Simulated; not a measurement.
# From Si/C in the vapour at the seed back to seed temperature T

Model: sublimation growth of silicon carbide: vapour species, transport through an inert gas, growth rate and heat balance. Computed by a small Python program. Command: `OMP_NUM_THREADS=1 python calculate.py 3120761 3120762 out.jsonl pvt inv`. One thread of a shared host (Intel(R) Xeon(R) Processor @ 2.30GHz), about 0.01 s of CPU time with the checks.

One-dimensional transport from source to seed; both surfaces are in equilibrium with SiC and carbon. Silicon is in excess in the vapour, so the carbon flux sets the growth. Molar volume of SiC 12.47 cm^3/mol; masses 28.09, 68.18 and 52.11 g/mol for Si, Si2C and SiC2.

Inputs (values chosen for the exercise, of the order of those over SiC in contact with graphite):
```
quantity,value,unit
A(Si),12.83,-
B(Si),27480,K
A(Si2C),14.91,-
B(Si2C),34190,K
A(SiC2),15.07,-
B(SiC2),34130,K
source less seed temperature,90,K
```

Method. log10(p_i/Pa) = A_i - B_i/T. Si/C = (p_Si + 2 p_Si2C + p_SiC2)/(p_Si2C + 2 p_SiC2); the carbon carried is p_Si2C + 2 p_SiC2.

Problem. A run gave the result below. Find the seed temperature T, known to lie between 2100 and 2500 K.

Si/C in the vapour at the seed = 3.315138

Solution.

Each step takes the trial c = (a f_b - b f_a)/(f_b - f_a), f being the result less the target and a, b, c the logarithms of the listed values; c replaces end b, the old b replaces a if the sign of f changed, and otherwise f_a is halved.

Scan of the range:
```
seed temperature T (K),Si/C in the vapour at the seed
2100,4.05693
2160,3.47140
2230,2.95144
2290,2.60816
2360,2.29506
2430,2.05193
2500,1.86072
```

False position (Illinois rule, in the logarithm of the input) inside the bracket:
```
step,end a,end b,trial,Si/C in the vapour at the seed
1,2160.00,2230.00,2180.80,3.30095
2,2160.00,2180.80,2177.59,3.32630
3,2180.80,2177.59,2179.00,3.31510
4,2177.59,2179.00,2179.00,3.31514
5,2177.59,2179.00,2179.00,3.31514
6,2179.00,2179.00,2179.00,3.31514
```

Si/C in the vapour at the seed falls at every point of a 13-point scan of the range (every second point is shown), so one value fits; it is bracketed by 2160 and 2230. Answer: seed temperature T = 2179 K.
